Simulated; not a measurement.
Monte Carlo simulation of one carrier in a uniform electric field: one step, computed by a small program.

The force e F acts along +z. Flights end at the constant total rate Gamma; the part of Gamma that the real rates do not fill is self-scattering, which leaves k unchanged. One valley, no impurities and no intervalley scattering.

Question. Flight 2. Kane band: hbar^2 k^2/(2 m) = E (1 + alpha E), speed v = hbar k/(m (1 + 2 alpha E)), states per spin, volume and energy g(E) = m k (1 + 2 alpha E)/(2 pi^2 hbar^2); overlap factors are set to 1. Masses are multiplied by m_0 and all formulas are in SI units. Flight: t = -ln(r1)/Gamma; k_z grows by e F t/hbar; E follows from the band; dz = (E_end - E_start)/(e F). Use row 2 of the random numbers.

Inputs (values chosen for the exercise, modelled on ZnO): effective mass m = 0.261 m_0; non-parabolicity alpha = 0.16 1/eV; lattice temperature T = 400 K; electric field F = 2.7 kV/cm.

Crystal: polar. Band: Kane.

k after event 1, the start of the next flight (1/nm): [0.0995694, 0.1465355, -0.7385387]

Random numbers (0.02 to 0.98, from up to 60 sets tried for early real events), one row a flight, columns r1, r2, r3, r4:
$$\begin{pmatrix}
0.4296 & 0.1325 & 0.5723 & 0.7157 \\
0.3286 & 0.8162 & 0.3829 & 0.1832 \\
0.3474 & 0.1769 & 0.3970 & 0.1519 \\
0.6388 & 0.1887 & 0.2212 & 0.6226 \\
0.4233 & 0.2523 & 0.0888 & 0.0861 \\
0.4036 & 0.2407 & 0.3754 & 0.7153 \\
0.2473 & 0.6254 & 0.5153 & 0.1316
\end{pmatrix}$$

Gamma = 212.7065 1e12/s

Constants: e = 1.602176634e-19 C; hbar = 1.054571817e-34 J s; m_0 = 9.1093837015e-31 kg.

Give: flight time t; k at the end of the flight; energy at the end; displacement dz.

Answer.

flight time t = 5.232 fs

k at the end of the flight (1/nm): [0.0996, 0.1465, -0.7364]

energy at the end = 82.65 meV

displacement dz = -1.667 nm

Time and hardware: the run behind this took 3.3 s on one thread of Intel Xeon at 2.3 GHz. The host was shared with other jobs, which can slow a run.
